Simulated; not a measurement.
Comparisons within one model: Boltzmann transport in a parabolic band with a power-law relaxation time. A value that a table varies takes the place of the one given here.

F_j(eta) = (1/Gamma(j + 1)) integral_0^infinity x^j dx/(1 + exp(x - eta)), which tends to exp(eta) for eta << 0.

n = N F_1/2(eta) with N = 2 (m kB T/(4 pi c))^(3/2) with c = hbar^2/2m0, in 1/angstrom^3; times 1e24 for 1/cm^3, m = md.

tau = tau0 x^r with x = E/kT. With K_j = Gamma(j + 1) F_j(eta): <tau> = tau0 (r + 3/2) K_(r+1/2)/((3/2) K_(1/2)); mu = <tau>/(mc m0/e), m0/e = 5.685630e-12 kg/C; Hall factor rH = (3/2) K_(1/2) (2r + 3/2) K_(2r+1/2)/((r + 3/2) K_(r+1/2))^2; Seebeck S = -(kB/e) [(r + 5/2) K_(r+3/2)/((r + 3/2) K_(r+1/2)) - eta]; Lorenz number L = (kB/e)^2 [(r + 7/2) K_(r+5/2)/((r + 3/2) K_(r+1/2)) - ((r + 5/2) K_(r+3/2)/((r + 3/2) K_(r+1/2)))^2]; kB/e in V/K. Valley anisotropy is left out of rH.

Constants: hbar^2/2m0 = 3.80998211 eV angstrom^2; kB = 8.617333262e-05 eV/K.

Parameters, chosen for this exercise (masses near those of GaAs; tau0 is set for a mobility of the usual size at this n, kL is a free input; freeze-out and phonon drag, which matter near 77 K, are left out; shifted at random, so the results belong to these values and not to a real crystal):
- md = 0.067 m0 (density-of-states mass)
- mc = 0.0666 m0 (conductivity mass)
- tau0 = 60 fs (tau at E = kT)
- r = 0.5 (exponent of tau)
- T = 500 K
- kL = 2.8 W/(m K) (lattice thermal conductivity)
- ta = 79 fs (acoustic tau at E = kT and 300 K)
- ti = 21 fs (impurity tau at E = kT and 300 K)
- n = 1e+16 1/cm^3 (electron density)

## Doping: the thermoelectric optimum

tau0 is held fixed. sigma = e n mu with e = 1.602176634e-19 C; ZT = S^2 sigma T/(kL + L sigma T).

Results:

| n (1/cm^3) | eta | mu (cm^2/(V s)) | sigma (S/cm) | rH | S (microvolt/K) | L (1e-8) | S^2 sigma (mW/(m K^2)) | ZT |
|---|---|---|---|---|---|---|---|---|
| 9.0e+15 | -4.64 | 2.39e+03 | 3.44 | 1.104 | -659 | 2.228 | 0.149 | 0.027 |
| 3.0e+16 | -3.43 | 2.39e+03 | 11.5 | 1.103 | -555 | 2.228 | 0.354 | 0.063 |
| 9.0e+16 | -2.31 | 2.41e+03 | 34.7 | 1.101 | -461 | 2.228 | 0.736 | 0.13 |
| 3.0e+17 | -1.03 | 2.46e+03 | 118 | 1.095 | -357 | 2.228 | 1.51 | 0.26 |
| 6.0e+17 | -0.22 | 2.53e+03 | 244 | 1.086 | -298 | 2.230 | 2.17 | 0.35 |
| 1.0e+18 | 0.44 | 2.63e+03 | 421 | 1.077 | -256 | 2.233 | 2.75 | 0.42 |
| 2.0e+18 | 1.49 | 2.84e+03 | 911 | 1.060 | -199 | 2.243 | 3.61 | 0.47 |
| 5.0e+18 | 3.44 | 3.36e+03 | 2.69e+03 | 1.034 | -132 | 2.282 | 4.68 | 0.40 |
| 9.0e+18 | 5.31 | 3.90e+03 | 5.62e+03 | 1.020 | -96 | 2.325 | 5.17 | 0.28 |
| 2.0e+19 | 9.22 | 4.92e+03 | 1.58e+04 | 1.008 | -59 | 2.383 | 5.54 | 0.13 |

|S| falls by 198 microvolt/K from the first to the third row (198 a decade in the non-degenerate range; holes, which count near the intrinsic density, and non-parabolicity are left out). The power factor still rises at the last row, because tau grows with the Fermi energy for this r; ZT is largest at 2e+18 1/cm^3 (eta = 1.49). mu changes by a factor 2.06 over the table and rH goes from 1.104 to 1.008. A real tau0 would fall with doping.

## The scattering mechanism

eta = -4.53567

Same eta for each exponent.

Results:

| r | mechanism | <tau>/tau0 | rH | S (microvolt/K) | L (1e-8 W ohm/K^2) |
|---|---|---|---|---|---|
| -0.5 | acoustic phonons | 0.751 | 1.177 | -563.7 | 1.487 |
| 0.0 | a constant relaxation time | 1.000 | 1.000 | -606.7 | 1.857 |
| 0.5 | polar optical or piezoelectric scattering | 1.506 | 1.104 | -649.7 | 2.228 |
| 1.5 | ionised impurities | 4.525 | 1.930 | -735.8 | 2.969 |

From r = -1/2 to 3/2 |S| grows by 172.1 microvolt/K, against 2 kB/e = 172.3 in the non-degenerate limit: scattering that favours fast electrons raises the mean energy carried. rH is 1 only for constant tau and reaches 1.930 for r = 3/2; L spans 1.487 to 2.969 against the metallic 2.443.

## Mobility against temperature (two scattering mechanisms together, and the Matthiessen rule)

Non-degenerate electrons. 1/tau(x) = x^(1/2)/tA + 1/(tI x^(3/2)), x = E/kT, with tA = ta (T/300)^(-3/2) and tI = ti (T/300)^(3/2) (the screening logarithm is held fixed). <tau> = integral x^(3/2) tau exp(-x) dx/Gamma(5/2); mu = <tau>/(mc m0/e), m0/e = 5.685630e-12 kg/C. Matthiessen: 1/mu = 1/muA + 1/muI with <tau>A = tA Gamma(2)/Gamma(5/2), <tau>I = tI Gamma(4)/Gamma(5/2).

rH = <tau^2>/<tau>^2. ta and ti are inputs of their own, not tied to tau0.

Mobilities (cm^2/(V s)):

| T (K) | acoustic | impurity | Matthiessen | exact | rH | Matthiessen/exact |
|---|---|---|---|---|---|---|
| 40 | 3.22e+04 | 122 | 121 | 120 | 1.897 | 1.009 |
| 60 | 1.75e+04 | 224 | 221 | 215 | 1.827 | 1.028 |
| 80 | 1.14e+04 | 345 | 335 | 316 | 1.727 | 1.060 |
| 120 | 6.20e+03 | 633 | 575 | 496 | 1.513 | 1.159 |
| 160 | 4.03e+03 | 975 | 785 | 618 | 1.346 | 1.270 |
| 220 | 2.50e+03 | 1.57e+03 | 965 | 695 | 1.191 | 1.388 |
| 300 | 1.57e+03 | 2.50e+03 | 965 | 679 | 1.091 | 1.421 |
| 400 | 1.02e+03 | 3.85e+03 | 806 | 593 | 1.043 | 1.358 |
| 550 | 632 | 6.21e+03 | 574 | 460 | 1.029 | 1.247 |

The exact mobility peaks at 220 K of those listed. The two mechanisms are equal between 220 and 300 K. The rule overestimates everywhere, most at 300 K (by 42 %), since impurities stop the slow electrons and phonons the fast ones. rH runs between 1.029 and 1.897; the pure limits are 1.178 and 1.933, and the mixture dips below both, since the opposite energy slopes of the two rates leave tau nearly constant. Polar optical phonons, left out, lower real mobilities once kT nears a fraction of their energy (above about 100 K in GaAs, 200 K in GaN or SiC).

## What moves the coefficients

sigma = e n mu with e = 1.602176634e-19 C; ZT = S^2 sigma T/(kL + L sigma T). Each row changes one parameter from the base and keeps the others.

Results:

| case | mu (cm^2/(V s)) | sigma (S/cm) | S (microvolt/K) | ZT |
|---|---|---|---|---|
| base | 2387 | 3.824 | -649.7 | 0.0288 |
| md = 0.087 m0 | 2386 | 3.822 | -683.5 | 0.0318 |
| mc = 0.0866 m0 | 1835 | 2.941 | -649.7 | 0.0221 |
| n = 2e+16 1/cm^3 | 2389 | 7.656 | -590.0 | 0.0474 |
| tau0 = 90 fs | 3580 | 5.736 | -649.7 | 0.0431 |
| kL = 1.4 W/(m K) | 2387 | 3.824 | -649.7 | 0.0575 |
| T = 550 K | 2386 | 3.823 | -662.0 | 0.0329 |

The largest shifts from the base row, up to three for each result and ties (the steps differ in size, so this ranks the rows, not the parameters). mu (cm^2/(V s)): tau0 +1.19e+03, mc -551, n +2.63; unchanged at the printed digits by kL. sigma (S/cm): n +3.83, tau0 +1.91, mc -0.883; unchanged at the printed digits by kL. S (microvolt/K): n +59.7, md -33.8, T -12.3; unchanged at the printed digits by mc, tau0 and kL. ZT: kL +0.0287, n +0.0187, tau0 +0.0144. The row for T keeps tau0 fixed; for phonon scattering tau0 itself falls as T rises.

Run: a small program, `OMP_NUM_THREADS=1 python calculate.py 1651966 1651967 out.jsonl`; Intel(R) Xeon(R) Processor @ 2.30GHz, one thread, shared host; about 0.01 s of CPU time with all checks.
